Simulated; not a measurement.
Heavy doping: band filling, gap narrowing, band tails and the effective intrinsic density: one step, computed by a small program.

An n-type crystal above its Mott density, with all dopants ionised: n = N_D - N_A, ionised centres N_I = N_D + N_A. Valleys are taken as spherical with mass m_e.

Problem. Screening, narrowing and potential fluctuations. Screening: q^2 = (e/(eps eps_0)) dn/dE_F. Exchange lowers the conduction band by (1/pi) k_F e^2/(4 pi eps_0 eps) (T = 0 Hartree-Fock at k_F, taken as a rigid shift). Screening raises the valence band by (q/2) e^2/(4 pi eps_0 eps) (static Coulomb hole). The narrowing is the sum; electron correlation and carrier-ion shifts are left out. Root-mean-square potential of randomly placed ions: V_rms = (e^2/(4 pi eps_0 eps)) sqrt(2 pi N_I/q).

Inputs (values chosen for the exercise, modelled on InP): valleys M_c = 1; dielectric constant eps = 12.6; donor density N_D = 2e+18 cm^-3; compensation ratio N_A/N_D = 0; temperature T = 150 K.

Conduction band: non-parabolic (Kane).

n = 2.00e+18 cm^-3

dn/dE_F = 4.273983e+19 cm^-3/eV

Constants: e = 1.602176634e-19 C; eps_0 = 8.8541878128e-12 F/m; e^2/(4 pi eps_0) = 14.39964548 eV angstrom; k_B = 8.617333262e-05 eV/K.

Give: screening length 1/q; exchange term; Coulomb-hole term; gap narrowing; V_rms.

Solution.

screening length 1/q = 40.363 angstrom

exchange term = 14.179 meV

Coulomb-hole term = 14.157 meV

gap narrowing = 28.336 meV

V_rms = 25.738 meV

Caution: the screening length is well below a*, where static Thomas-Fermi screening overstates the Coulomb hole.

The run behind this took 0.02 s on one thread of Intel Xeon at 2.3 GHz. The host was shared, so the time is rough.
